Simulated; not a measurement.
Leakage through a gate insulator: direct, Fowler-Nordheim, trap-assisted and Poole-Frenkel currents: one step, computed by a small program. Command: `OMP_NUM_THREADS=1 python calculate.py 3027807 3027808 out.jsonl oxideleak walk`. One thread of a shared host (Intel(R) Xeon(R) Processor @ 2.30GHz), about 0.01 s of CPU time with the checks.

Electrons enter from the cathode Fermi level at x = 0; the conduction band of the insulator lies phi_b - e F x above it, F = V/t. WKB exponents use a parabolic band with mass m.

Question. One trap at several depths. For a level a distance phi(x) below the band, the WKB exponent is 2 int kappa dx with kappa = sqrt(m phi/(hbar^2/2m_0)); for a linear barrier from phi_1 down to phi_2 = max(phi_1 - e F d, 0) it is G = (4/3) sqrt(m/(hbar^2/2m_0)) (phi_1^(3/2) - phi_2^(3/2))/(e F). A trap at depth x lies phi_t below the band. Capture: tunnel at the cathode Fermi level from 0 to x (G_in from phi_1 = phi_b), rate nu_0 exp(-G_in - E_c/k_B T) with E_c = E_a + max(phi_b - phi_t - e F x, 0), the last term being the height of the trap above the cathode Fermi level. Emission: tunnel from the trap level to the anode (G_out from phi_1 = phi_t over t - x), rate nu_0 exp(-G_out - E_a/k_B T). Re-emission to the cathode follows from detailed balance, rate_back = rate_in exp(dE/k_B T) with dE = phi_b - phi_t - e F x. Each trap passes R = rate_in rate_out/(rate_in + rate_back + rate_out) electrons per second; filling from the anode is left out. Depths: t times 0.08, 0.2, 0.32, 0.44, 0.56, 0.68, 0.8 and 0.92, rounded to 0.01 nm.

Inputs (values chosen for the exercise, with an insulator like SiO2): thickness t = 1.7 nm; barrier phi_b = 3.05 eV; tunnelling mass m = 0.46 m_0; voltage across the insulator V = 0.39 V; trap depth phi_t = 1.7 eV; attempt rate nu_0 = 8e+13 1/s; activation of capture E_a = 0.17 eV; temperature T = 350 K.

Constants: k_B = 8.617333262e-05 eV/K; hbar^2/(2 m_0) = 3.80998212 eV angstrom^2.

Give: Rates.

Answer.

Rates:
```
x (nm)   G_in  G_out  E_c (eV)  rate in (1/s)  rate back (1/s)  rate out (1/s)    R (1/s)
0.14     1.69  13.36     1.488      5.528e-09        5.239e+10       4.486e+05  4.733e-14
0.34     4.10  11.74     1.442      2.284e-09        4.727e+09       2.276e+06  1.099e-12
0.54     6.49  10.09     1.396      9.610e-10        4.345e+08       1.186e+07  2.553e-11
0.75     8.97   8.33     1.348      3.951e-10        3.617e+07       6.908e+07  2.593e-10
0.95    11.32   6.62     1.302      1.728e-10        3.455e+06       3.801e+08  1.712e-10
1.16    13.77   4.80     1.254      7.399e-11        2.995e+05       2.341e+09  7.398e-11
1.36    16.08   3.05     1.208      3.364e-11        2.974e+04       1.357e+10  3.364e-11
1.56    18.37   1.26     1.162      1.559e-11        3.012e+03       8.070e+10  1.559e-11
```

The most effective of these traps sits at 0.75 nm, 44 % of the way; where rate back exceeds rate out, re-emission drains the trap, and elsewhere the slower forward step limits R.
